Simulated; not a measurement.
Non-radiative capture by multiphonon emission, one effective mode. From classical barrier E_b back to Huang-Rhys factor S. Computed by a small Python program. Command: `OMP_NUM_THREADS=1 python calculate.py 3022520 3022521 out.jsonl capture inv`. One thread of a shared host (Intel(R) Xeon(R) Processor @ 2.30GHz), about 0.05 s of CPU time with the checks.

The initial state (free carrier plus empty centre) lies dE above the final state; both have the same frequency and are displaced by dQ.

Inputs (values chosen for the exercise, with mass, screening and phonons like those of ZnSe): energy released dE = 0.465 eV; phonon energy hbar omega = 23.7 meV; temperature T = 400 K.

Centre: attractive.

Constants: hbar^2/u = 4.18015928e-03 eV angstrom^2; k_B = 8.617333262e-05 eV/K.

Method. dQ = sqrt(2 S (hbar^2/u)/hbar omega); relaxation energy lambda = S hbar omega; phonons needed P = dE/hbar omega; classical barrier E_b = (dE - lambda)^2/(4 lambda); occupation n = 1/(exp(hbar omega/k_B T) - 1).

Problem. A run gave the result below. Find the Huang-Rhys factor S, known to lie between 4.6 and 9.2.

classical barrier E_b = 0.1853902 eV

Solution.

Each step takes the trial c = (a f_b - b f_a)/(f_b - f_a), f being the result less the target and a, b, c the logarithms of the listed values; c replaces end b, the old b replaces a if the sign of f changed, and otherwise f_a is halved.

Scan of the range:

| Huang-Rhys factor S | classical barrier E_b (eV) |
|---|---|
| 4.60 | 0.290593 |
| 5.16 | 0.240099 |
| 5.80 | 0.195116 |
| 6.51 | 0.156433 |
| 7.30 | 0.123198 |
| 8.20 | 0.094238 |
| 9.20 | 0.069929 |

False position (Illinois rule, in the logarithm of the input) inside the bracket:

| step | end a | end b | trial | classical barrier E_b (eV) |
|---|---|---|---|---|
| 1 | 5.80000 | 6.51000 | 5.97087 | 0.184874 |
| 2 | 5.80000 | 5.97087 | 5.95427 | 0.185841 |
| 3 | 5.97087 | 5.95427 | 5.96201 | 0.185390 |
| 4 | 5.95427 | 5.96201 | 5.96200 | 0.185390 |
| 5 | 5.95427 | 5.96200 | 5.96200 | 0.185390 |
| 6 | 5.96200 | 5.96200 | 5.96200 | 0.185390 |

Classical barrier E_b falls at every point of a 13-point scan of the range (every second point is shown), so one value fits; it is bracketed by 5.80 and 6.51. Answer: Huang-Rhys factor S = 5.962.
